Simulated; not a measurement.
Changing the electrical oxide thickness t: thermal, flicker and telegraph noise of a field-effect transistor. Computed by a small Python program. Command: `OMP_NUM_THREADS=1 python calculate.py 3026614 3026615 out.jsonl noise sweep`. One thread of a shared host (Intel(R) Xeon(R) Processor @ 2.30GHz), about 0.01 s of CPU time with the checks.

Strong inversion, threshold roll-off and channel-length modulation left out; noise sources are uncorrelated and are given as one-sided spectral densities.

Inputs (values chosen for the exercise, modelled on a silicon n-channel):
```
quantity                    value         unit
width W                         9   micrometre
length L                      340           nm
mobility mu                    82   cm^2/(V s)
saturation velocity v_s      0.98     1e7 cm/s
overdrive V_ov               0.48            V
thermal noise factor gamma  0.667            -
oxide trap density N_t      1e+16  1/(eV cm^3)
oxide barrier phi             2.2           eV
oxide mass m_ox              0.38          m_0
frequency f                  8000           Hz
temperature T                 300            K
```

Operating region: saturation. Flicker model: number fluctuation.

Constants: eps_0 = 8.8541878128e-12 F/m; hbar = 1.054571817e-34 J s; m_0 = 9.1093837015e-31 kg; e = 1.602176634e-19 C; k_B = 8.617333262e-05 eV/K; k_B = 1.380649e-23 J/K.

Method:
- C_ox = 3.9 eps_0/t; V_c = 2 v_s L/mu; I = W C_ox v_s V_ov^2/(V_ov + V_c); g_m = W C_ox v_s V_ov (V_ov + 2 V_c)/(V_ov + V_c)^2; g_d0 = mu C_ox (W/L) V_ov.
- Tunnelling length lambda = hbar/(2 sqrt(2 m_ox phi)); flat-band noise S_Vfb = e^2 k_B T lambda N_t/(W L C_ox^2 f). S_I = g_m^2 S_Vfb.
- Thermal: S_I = 4 k_B T gamma g_d0; input-referred S_V = S_I/g_m^2; corner f_c where flicker equals thermal.
- Total input noise from 1 Hz to f_c: sqrt(S_V,thermal [f_c ln(f_c/1 Hz) + f_c - 1 Hz]).
- Active traps per decade of time constant: N_dec = N_t k_B T W L lambda ln(10); a single trap at the interface shifts the threshold by e/(W L C_ox) and the current by g_m times that; tunnelling depth for frequency f, z = lambda ln(1/(2 pi f tau_0)), tau_0 = 1e-10 s.

One run for each value; columns: (1) electrical oxide thickness t (nm); (2) S_Vfb (V^2/Hz); (3) corner frequency f_c (Hz); (4) input-referred thermal noise (nV/sqrt(Hz)); (5) threshold step of one trap (mV):
```
(1)          (2)         (3)     (4)       (5)
1.0   2.4266e-17  5.3251e+04  1.9093  0.001516
1.4   4.7562e-17  7.4551e+04  2.2592  0.002123
1.9   8.7602e-17  1.0118e+05  2.6318  0.002881
2.7   1.7690e-16  1.4378e+05  3.1374  0.004094
3.7   3.3221e-16  1.9703e+05  3.6727  0.005610
5.2   6.5616e-16  2.7691e+05  4.3540  0.007885
7.2   1.2580e-15  3.8341e+05  5.1233  0.010917
10.0  2.4266e-15  5.3251e+05  6.0379  0.015163
```

Over the rows, S_Vfb (V^2/Hz) rises from 2.43e-17 to 2.43e-15 (exponent d ln y / d ln x about 2.0 throughout); corner frequency f_c (Hz) rises from 53300 to 533000 (exponent d ln y / d ln x about 1.0 throughout); input-referred thermal noise (nV/sqrt(Hz)) rises from 1.91 to 6.04 (exponent d ln y / d ln x about 0.50 throughout).

Caution (all rows): fewer than one trap per decade of time constant is active, so one device shows telegraph steps and the 1/f law is only a mean over many devices. Caution (rows 1.00): the probed depth exceeds the electrical oxide thickness, so in a plain SiO2 film traps would exchange with the gate and the 1/f law flattens.
